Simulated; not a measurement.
Changing the temperature T: silicon, its oxide and volatile SiO: active and passive oxidation, oxide removal in vacuum and hydrogen. Computed by a small Python program. Command: `OMP_NUM_THREADS=1 python calculate.py 3003898 3003899 out.jsonl sioeq sweep`. One thread of a shared host (Intel(R) Xeon(R) Processor @ 2.30GHz), about 0.01 s of CPU time with the checks.

Ideal gases, pure solids, standard pressure 1e5 Pa; N_Si = 49.9 atoms/nm^3, N_ox = 22.1 SiO2/nm^3, masses SiO 44.085 u and O2 31.998 u.

Inputs (values chosen for the exercise, modelled on the Si-O-H system):

| quantity | value | unit |
|---|---|---|
| dH of Si + SiO2 -> 2 SiO(g) | 695.5 | kJ/mol |
| dS of Si + SiO2 -> 2 SiO(g) | 334 | J/(mol K) |
| total pressure p | 100000 | Pa |
| oxidant fraction y | 5.9 | ppm |
| gas diffusivity of the oxidant at 273 K and 1e5 Pa | 0.19 | cm^2/s |
| diffusivity ratio D(SiO)/D(oxidant) | 0.68 | - |
| boundary layer delta | 0.71 | cm |
| oxide thickness d | 1.1 | nm |
| evaporation coefficient alpha of SiO | 0.025 | - |

Ambient: O2 in an inert gas.

Constants: R = 8.314462618 J/(mol K); u = 1.6605390666e-27 kg; k_B = 1.380649e-23 J/K.

Method:
- At the Si/SiO2 contact p_eq(SiO) = 1e5 Pa x exp[-(dH - T dS)/(2 R T)]. Free evaporation: flux = alpha p_eq/sqrt(2 pi M k_B T); two SiO remove one SiO2, so the oxide thins at flux/(2 N_ox).
- Wagner's model: across one boundary layer the oxidant flows in and SiO out, 2 Si + O2 -> 2 SiO, so p_SiO(surface) = 2 p_ox/ratio of diffusivities. Oxide forms when this reaches p_eq: p_c = (1/2) [D(SiO)/D(ox)] p_eq. D = D0 (T/273)^1.75 (1e5/p); etch rate when active = 2 D p_ox/(delta k_B T N_Si). The oxidant pressure at the surface is taken as zero.
- p_ox = y p.
- The net loss of SiO is the evaporation flux alpha p_eq/sqrt(2 pi M k_B T) in series with diffusion, D(SiO) p_eq/(delta k_B T) with D(SiO) = ratio x D0 (T/273)^1.75 (1e5/p), less the oxidant supply, p_ox/p_c times that diffusion flux; time = 2 N_ox d/flux; none if the net flux is not positive (shown as 0).

One run for each value:

| temperature T (K) | critical pressure p_c (Pa) | time to remove the oxide in vacuum (s) | etch rate at min(p_ox, p_c) (nm/min) | p_ox/p_c | bake time (s) |
|---|---|---|---|---|---|
| 1000 | 1.2310e-05 | 4.2806e+03 | 5.5649e-05 | 4.7929e+04 | 0.000 |
| 1060 | 1.3135e-04 | 4.1304e+02 | 6.2030e-04 | 4.4920e+03 | 0.000 |
| 1120 | 1.0875e-03 | 5.1279e+01 | 5.3523e-03 | 5.4254e+02 | 0.000 |
| 1180 | 7.2622e-03 | 7.8818e+00 | 3.7170e-02 | 8.1243e+01 | 0.000 |
| 1240 | 4.0356e-02 | 1.4540e+00 | 2.1438e-01 | 1.4620e+01 | 0.000 |
| 1310 | 2.4471e-01 | 2.4645e-01 | 1.3546e+00 | 2.4110e+00 | 0.000 |
| 1370 | 9.9066e-01 | 6.2258e-02 | 3.3775e+00 | 5.9556e-01 | 25.873 |
| 1430 | 3.5664e+00 | 1.7668e-02 | 3.4879e+00 | 1.6543e-01 | 3.348 |
| 1490 | 1.1581e+01 | 5.5542e-03 | 3.5971e+00 | 5.0948e-02 | 0.879 |
| 1550 | 3.4326e+01 | 1.9111e-03 | 3.7052e+00 | 1.7188e-02 | 0.278 |

Describe and explain the trends.

Over the rows, critical pressure p_c (Pa) rises from 1.23e-5 to 34.3 (exponent d ln y / d ln x 41 between the first rows and 28 between the last); time to remove the oxide in vacuum (s) falls from 4280 to 0.00191 (exponent d ln y / d ln x -40 between the first rows and -27 between the last). p_c follows p_eq(SiO) with half the reaction enthalpy. A bake time of 0 marks rows where oxide already present stays; the etch rate rises with p_c while p_ox/p_c > 1 and is set by the supply below that.

Caution (all rows): real oxides go by voids that nucleate and spread, which takes longer than uniform thinning. Caution (rows 1370): near the boundary oxide covers the surface in patches, and roughening and pitting are worst.
